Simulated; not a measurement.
Changing the temperature T: MOS capacitor with interface traps: C-V stretch-out, conductance peak and subthreshold swing. Computed by a small Python program. Command: `OMP_NUM_THREADS=1 python calculate.py 3029743 3029744 out.jsonl mostraps sweep`. One thread of a shared host (Intel(R) Xeon(R) Processor @ 2.30GHz), about 0.02 s of CPU time with the checks.

Energies at the interface are counted from the valence band. psi > 0 means bending towards depletion, so the surface potential is -psi. Boltzmann statistics, full ionisation, no quantum confinement. Traps are neutral when filled up to E_n, with a sharp (zero-temperature) occupation.

Inputs (values chosen for the exercise, modelled on beta-Ga2O3, with an insulator like SiO2):
```
quantity                              value         unit
gap E_g                                4.86           eV
electron mass m_e                     0.282          m_0
valleys M_c                               1            -
hole mass m_h                          3.07          m_0
dielectric constant eps_s              10.2            -
doping N                              4e+16        cm^-3
insulator constant eps_ox              3.78            -
insulator thickness t_ox                 16           nm
work-function difference phi_ms        0.41            V
fixed charge N_f                    3.8e+11        cm^-2
trap density D_0                    3.9e+11  cm^-2 eV^-1
neutrality level E_n                   2.06           eV
capture cross-section sigma           2e-16         cm^2
band bending towards depletion psi     0.36            V
edge density D_1                    9.8e+12  cm^-2 eV^-1
tail width w                           0.14           eV
```

Substrate: n-type. Trap spectrum: U-shaped.

Constants: m_0 = 9.1093837015e-31 kg; k_B = 1.380649e-23 J/K; h = 6.62607015e-34 J s; k_B = 8.617333262e-05 eV/K; eps_0 = 8.8541878128e-12 F/m; e = 1.602176634e-19 C.

Method:
- N_c = 2 M_c (2 pi m_e k_B T/h^2)^(3/2) and N_v = 2 (2 pi m_h k_B T/h^2)^(3/2), masses in units of m_0.
- n_i = sqrt(N_c N_v) exp(-E_g/2 k_B T); E_F = E_g - k_B T ln(N_c/N); phi_B = (k_B T/e) ln(N/n_i); L_D = sqrt(eps_s eps_0 k_B T/(e^2 N)); C_ox = eps_ox eps_0/t_ox.
- With u = psi/k_B T and r = (n_i/N)^2: F = sqrt(exp(-u) + u - 1 + r (exp(u) - u - 1)); Q_s = +sign(u) sqrt(2) eps_s eps_0 (k_B T/e) F/L_D; C_s = (eps_s eps_0/(sqrt(2) L_D)) |1 - exp(-u) + r (exp(u) - 1)|/F; at high frequency, below strong inversion, the terms in r are dropped.
- D(E) = D_0 + D_1 [exp(-E/w) + exp(-(E_g - E)/w)].
- E_F at the interface is E_s = E_F - psi; Q_it = -e int from E_n to E_s of D(E) dE; C_it = e D(E_s) (per volt); V_G = phi_ms - psi - (Q_s + Q_it + e N_f)/C_ox.
- C_LF = [1/C_ox + 1/(C_s + C_it)]^-1; C_HF = [1/C_ox + 1/C_s(HF)]^-1; high-low estimate D = [(1/C_LF - 1/C_ox)^-1 - (1/C_HF - 1/C_ox)^-1]/e; stretch-out |dV_G/d psi| = 1 + (C_s + C_it)/C_ox; swing factor at this bending (the subthreshold swing when psi lies between phi_B and 2 phi_B) S = ln(10) (k_B T/e)(1 + (C_s(HF) + C_it)/C_ox).
- v = sqrt(3 k_B T/m) with the majority mass; surface density n_s = N exp(-psi/k_B T); tau = 1/(sigma v n_s); for a continuum of levels G_p/omega = C_it ln(1 + omega^2 tau^2)/(2 omega tau), which peaks at omega tau = 1.98, the frequency 1.98/(2 pi tau); potential fluctuations are left out.

One run for each value:
```
temperature T (K)  peak frequency (Hz)  swing factor S (mV/decade)  C_HF (microF/cm^2)
160                         1.8530e-04                       67.88            0.063620
210                         1.0636e-01                       86.68            0.063898
250                         2.7990e+00                      101.10            0.064123
300                         4.9675e+01                      118.55            0.064408
340                         2.7215e+02                      132.17            0.064639
390                         1.4084e+03                      148.91            0.064932
430                         4.0058e+03                      162.17            0.065168
480                         1.1644e+04                      178.67            0.065464
```

Over the rows, peak frequency (Hz) rises from 1.85e-4 to 11600 (exponent d ln y / d ln x 23 between the first rows and 9.7 between the last); swing factor S (mV/decade) rises from 67.9 to 179 (exponent d ln y / d ln x about 0.88 throughout); C_HF (microF/cm^2) rises from 0.0636 to 0.0655 (exponent d ln y / d ln x 0.016 between the first rows and 0.041 between the last). The peak frequency is activated through n_s = N exp(-psi/k_B T) at fixed bending.

Caution (all rows): traps deeper than about 24 k_B T and minority carriers reach equilibrium slowly or not at all, so the charges here are limits for very slow sweeps.

Extremes, crossings and ranges named in words are read from the listed rows.
